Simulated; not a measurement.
Low-temperature mobility of a two-dimensional electron gas with static screening: one step, computed by a small program.

One subband is filled, the gas is degenerate and scatters at the Fermi circle; one permittivity serves on both sides of the interface. All formulas are in SI units, masses times m_0. Piezoelectric and polar phonons are left out, and n_s is taken as set by a gate, independent of N_i.

Question. Fermi circle, screening and layer thickness. k_F = sqrt(2 pi n_s/g_v); E_F = hbar^2 k_F^2/(2 m); q_TF = g_v m e^2/(2 pi eps eps_0 hbar^2); Fang-Howard parameter b = [12 m_z e^2 (N_d + 11 n_s/32)/(eps eps_0 hbar^2)]^(1/3), mean depth 3/b; effective field F = e (N_d + n_s/2)/(eps eps_0).

Inputs (values chosen for the exercise, modelled on a GaN heterojunction):
```
quantity                     value    unit
in-plane mass m              0.207     m_0
mass across the layer m_z    0.204     m_0
permittivity eps              9.63       -
valley degeneracy g_v            1       -
sheet density n_s          5.5e+11  1/cm^2
depletion charge N_d         1e+11  1/cm^2
```

Wave function: Fang-Howard. Roughness spectrum: exponential.

Constants: m_0 = 9.1093837015e-31 kg; e = 1.602176634e-19 C; eps_0 = 8.8541878128e-12 F/m; hbar = 1.054571817e-34 J s.

Give: k_F; E_F; q_TF; b; mean depth; effective field F.

Answer.

k_F = 0.1859 1/nm

E_F = 6.361 meV

q_TF = 0.8124 1/nm

b = 0.5588 1/nm

mean depth = 5.369 nm

effective field F = 0.07046 MV/cm

q_TF/(2 k_F) = 2.19: screening is strong for back-scattering.

Timing: the run behind this took 0.02 s of wall time on one thread of Intel Xeon at 2.3 GHz. The host was shared with other jobs.
